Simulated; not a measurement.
Silicon, its oxide and volatile SiO: active and passive oxidation, oxide removal in vacuum and hydrogen: one step, computed by a small program.

Ideal gases, pure solids, standard pressure 1e5 Pa; N_Si = 49.9 atoms/nm^3, N_ox = 22.1 SiO2/nm^3, masses SiO 44.085 u and O2 31.998 u.

Task: SiO pressure over Si and SiO2. At the Si/SiO2 contact p_eq(SiO) = 1e5 Pa x exp[-(dH - T dS)/(2 R T)]. Free evaporation: flux = alpha p_eq/sqrt(2 pi M k_B T); two SiO remove one SiO2, so the oxide thins at flux/(2 N_ox).

Inputs (values chosen for the exercise, modelled on the Si-O-H system):
```
quantity,value,unit
dH of Si + SiO2 -> 2 SiO(g),690.9,kJ/mol
dS of Si + SiO2 -> 2 SiO(g),333,J/(mol K)
temperature T,1030,K
oxide thickness d,1.9,nm
evaporation coefficient alpha of SiO,0.021,-
```

Constants: R = 8.314462618 J/(mol K); u = 1.6605390666e-27 kg; k_B = 1.380649e-23 J/K.

Give: p_eq(SiO); evaporation flux; thinning rate; time to remove the oxide in vacuum.

Result:

p_eq(SiO) = 1.508e-04 Pa

evaporation flux = 0.03915 1/(nm^2 s)

thinning rate = 8.858e-04 nm/s

time to remove the oxide in vacuum = 2145 s

p_eq rises a decade for each 59 K. Caution: real oxides go by voids that nucleate and spread, which takes longer than uniform thinning.

Cost: the run behind this needed 0.01 s on one thread of Intel Xeon at 2.3 GHz. The host was shared with other jobs, which can slow a run.
